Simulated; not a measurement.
Gas equilibrium in the Si-H-Cl system over solid silicon: deposition, etching and selectivity: one step, computed by a small program. Command: `OMP_NUM_THREADS=1 python calculate.py 3014915 3014916 out.jsonl sicl walk`. One thread of a shared host (Intel(R) Xeon(R) Processor @ 2.30GHz), about 0.2 s of CPU time with the checks.

Ideal gas over pure silicon; species H2, HCl, SiCl4, SiHCl3, SiH2Cl2, SiCl2; Cl2 and SiH4 are negligible. Pressures in bar.

Problem. Equilibrium constants. K_i = exp[-(dH_i - T dS_i)/(R T)]. Eliminating Cl2 with HCl, a species SiH_a Cl_c has p = K_i K_HCl^(-c) p(HCl)^c p(H2)^((a - c)/2) =: Q_i p(HCl)^c p(H2)^((a - c)/2).

Inputs (values chosen for the exercise, modelled on the Si-H-Cl system): temperature T = 1450 K.

Silicon source: SiH2Cl2.

dH of formation from Si, H2, Cl2 (kJ/mol): HCl -95.03, SiCl4 -661.5, SiHCl3 -495.4, SiH2Cl2 -323.1, SiCl2 -171.4

dS of formation (J/(mol K)): HCl 6.06, SiCl4 -123, SiHCl3 -102, SiH2Cl2 -91.2, SiCl2 36.4

Constants: R = 8.314462618 J/(mol K).

Give: log10 K_i; log10 Q_i.

Solution.

log10 K_i: HCl 3.74, SiCl4 17.40, SiHCl3 12.52, SiH2Cl2 6.88, SiCl2 8.08

log10 Q_i: SiCl4 2.445, SiHCl3 1.299, SiH2Cl2 -0.604, SiCl2 0.596
